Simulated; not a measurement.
Inside a calculation. Model: gas equilibrium in the Si-H-Cl system over solid silicon: deposition, etching and selectivity. Computed by a small Python program that keeps every step. Command: `OMP_NUM_THREADS=1 python calculate.py 3002830 3002831 out.jsonl sicl walk`. One thread of a shared host (Intel(R) Xeon(R) Processor @ 2.30GHz), about 0.1 s of CPU time with the checks. Intermediate numbers are printed to about 5 digits and carried at full precision; extremes and crossings named in words are read from the listed rows.

Ideal gas over pure silicon; species H2, HCl, SiCl4, SiHCl3, SiH2Cl2, SiCl2; Cl2 and SiH4 are negligible. Pressures in bar.

Inputs (values chosen for the exercise, modelled on the Si-H-Cl system): temperature T = 1330 K; pressure p = 0.3 bar; source per H2 in the feed y_s = 0.088; HCl per H2 in the feed y_h = 0.017; start: log10 p(HCl)/bar = -3; largest number of steps = 60.

Silicon source: SiH2Cl2.

dH of formation from Si, H2, Cl2 (kJ/mol): HCl -94.77, SiCl4 -660.4, SiHCl3 -496.1, SiH2Cl2 -325.6, SiCl2 -171.3

dS of formation (J/(mol K)): HCl 5.85, SiCl4 -129, SiHCl3 -102, SiH2Cl2 -91, SiCl2 36.8

Constants: R = 8.314462618 J/(mol K).

## Equilibrium constants

K_i = exp[-(dH_i - T dS_i)/(R T)]. Eliminating Cl2 with HCl, a species SiH_a Cl_c has p = K_i K_HCl^(-c) p(HCl)^c p(H2)^((a - c)/2) =: Q_i p(HCl)^c p(H2)^((a - c)/2).

log10 K_i: HCl 4.028, SiCl4 19.198, SiHCl3 14.156, SiH2Cl2 8.034, SiCl2 8.650

log10 Q_i: SiCl4 3.0880, SiHCl3 2.0732, SiH2Cl2 -0.0209, SiCl2 0.5947

## Ratios in the feed

Per H2: Cl = 2 y_s + y_h, H = 2 + 2 y_s + y_h, Si = y_s. Cl/H is conserved; Si/Cl is not.

Cl/H = 0.088007

Si/Cl in the feed = 0.45596

## Solving for the gas

Two unknowns: for a trial p(HCl), p(H2) follows from the sum of pressures = p; the residual is r = log10[(sum c p)/(2 p(H2) + sum a p)] - log10(Cl/H), the sums running over all species with c chlorine and a hydrogen atoms, HCl included. Newton steps in log10 p(HCl) with a backward difference of 1e-6; where no p(H2) fits (a dash) the trial is lowered by 0.5 and later steps stay below it, by halving; the larger root for p(H2) is taken; stop at |r| < 1e-10.

Iteration:
```
step  log10 p(HCl)  p(H2) (bar)   residual r
1          -3.0000      0.29899  -1.7093e+00
2          -1.3432            -            -
3          -1.8432      0.28067  -2.7654e-01
4          -1.6990      0.26746   4.1084e-02
5          -1.7151      0.26948   7.6423e-04
6          -1.7154      0.26952   2.6812e-07
7          -1.7154      0.26952            0
```

partial pressures (bar): H2 0.26952, HCl 0.019258, SiCl4 0.0023187, SiHCl3 0.0031364, SiH2Cl2 3.5348e-04, SiCl2 0.0054119

converged (1 yes, 0 no) = 1

The main silicon carrier is SiCl2, with 48 % of the gaseous silicon.

## Deposition or etching

(Si/Cl) in equilibrium = sum of silicon species/(sum c p). Yield = 1 - (Si/Cl)eq/(Si/Cl)feed: positive for deposition, negative for etching. The feed is at the boundary when y_s/(Cl per H2) equals the equilibrium ratio.

Si/Cl in equilibrium = 0.22680

equilibrium yield = 0.50258

share of chlorine as HCl = 0.38927

Up to 50 % of the silicon fed can deposit.

## Temperature

The formulas are those given above.

Shares of the gaseous silicon, Si/Cl and yield (1 - (Si/Cl)eq/(Si/Cl)feed):
```
T (K)    SiCl4   SiHCl3   SiH2Cl2    SiCl2    Si/Cl    yield
900    0.45775  0.50595  0.035647  0.00066  0.28519  0.37452
1000   0.45461  0.50149  0.038309  0.00559  0.27522  0.39638
1100   0.43805  0.48924  0.040491  0.03222  0.25887  0.43226
1200   0.38179  0.44421  0.040527  0.13346  0.23963  0.47444
1300   0.25460  0.32779  0.034712  0.38290  0.22755  0.50094
1400   0.10541  0.16695  0.022659  0.70498  0.22973  0.49617
1500   0.02855  0.06167  0.011829  0.89795  0.23841  0.47712
1600   0.00693  0.02106  0.005863  0.96615  0.24636  0.45969
```

Si/Cl in equilibrium is least among these rows at 1300 K (0.2276), where the yield peaks at 0.501. On the cool side the chlorosilanes are stable and hold silicon; on the hot side SiCl2, favoured by entropy, takes it back (0.1 % of the gaseous silicon at 900 K, 96.6 % at 1600 K).

## Source concentration

No added HCl in this table; deposit per H2 = y_s x yield.

At T and p:
```
y_s       Cl/H    Si/Cl    yield  deposit per H2
0.001  0.00100  0.00829  0.98341         0.00098
0.003  0.00299  0.02402  0.95195         0.00286
0.01   0.00990  0.07043  0.85913         0.00859
0.03   0.02913  0.14881  0.70238         0.02107
0.06   0.05660  0.19944  0.60113         0.03607
0.1    0.09091  0.22856  0.54289         0.05429
0.2    0.16667  0.25489  0.49022         0.09804
0.35   0.25926  0.26713  0.46575         0.16301
```

The yield falls from 0.983 to 0.466 as the chlorine content rises, because the chlorides go as higher powers of p(HCl). The deposit per H2 still rises in the last row.

Checks made by the program: sum of pressures and Cl/H (relative difference below 1e-10).
